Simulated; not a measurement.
Which input was changed? Model: photoconductance decay in a wafer: bulk and surface recombination modes, and iron detection by pair splitting. Computed by a small Python program. Command: `OMP_NUM_THREADS=1 python calculate.py 3111049 3111050 out.jsonl pcd which`. One thread of a shared host (Intel(R) Xeon(R) Processor @ 2.30GHz), about 0.3 s of CPU time with the checks.

Both faces of the wafer have the same S; injection is low and all coefficients are constant. x runs from -W/2 to W/2.

Inputs (values chosen for the exercise, modelled on p-type silicon):
```
quantity                                   value         unit
thickness W                                  300   micrometre
diffusivity D                                 20       cm^2/s
bulk lifetime tau_b without iron            2900  microsecond
surface recombination velocity S             810         cm/s
iron density [Fe]                        1.7e+10       1/cm^3
electron cross section of Fe_i           5.9e-15         cm^2
effective electron cross section of FeB  3.2e-16         cm^2
thermal velocity v_th                    1.1e+07         cm/s
```

Method:
- Even modes cos(a x) obey b tan b = S W/(2 D) with b = a W/2, odd modes sin(a x) obey -b cot b = S W/(2 D); each decays at the rate 1/tau_b + D a^2.
- tau_eff is the decay time of the first mode. The surface time is 1/(D a^2) of that mode; shortcuts for it are W/(2 S), W^2/(pi^2 D) and their sum, whose error is sum/surface time - 1.
- Low-injection rates add: 1/tau = 1/tau_eff + v_th sigma [Fe], with sigma of FeB before and of Fe_i after the pairs are split; [Fe] = C (1/tau_after - 1/tau_before), C = 1/(v_th (sigma_i - sigma_FeB)); a 1 % change needs about [Fe] = 0.01 C/tau_eff. The value for FeB is an effective one that includes re-emission from its level.

Task: One of these inputs alone was changed, within the range given: thickness W (150 to 600); diffusivity D (10 to 40); electron cross section of Fe_i (2.95e-15 to 1.18e-14); effective electron cross section of FeB (1.6e-16 to 6.4e-16). Which one, and to what value?

Results:
```
run     drop of the lifetime (%)  lifetime after splitting (microsecond)  surface time (microsecond)
before                  2.263952                                21.69659                    22.40040
after                   1.673527                                21.82766                    22.40040
```

Result:

Each candidate set to reproduce drop of the lifetime, and what it then gives:
```
candidate                                             range searched  value needed  lifetime after splitting (microsecond)  surface time (microsecond)
thickness W (micrometre)                                  150 to 600         229.5                                  16.038                      16.420
diffusivity D (cm^2/s)                                      10 to 40  out of reach                                       -                           -
electron cross section of Fe_i (cm^2)           2.95e-15 to 1.18e-14     4.420e-15                                  21.828                      22.400
effective electron cross section of FeB (cm^2)    1.6e-16 to 6.4e-16  out of reach                                       -                           -
```

Only electron cross section of Fe_i fits every result: it went from 5.9e-15 to 4.42e-15 cm^2. The next best candidate, thickness W, misses one result by 27 %.
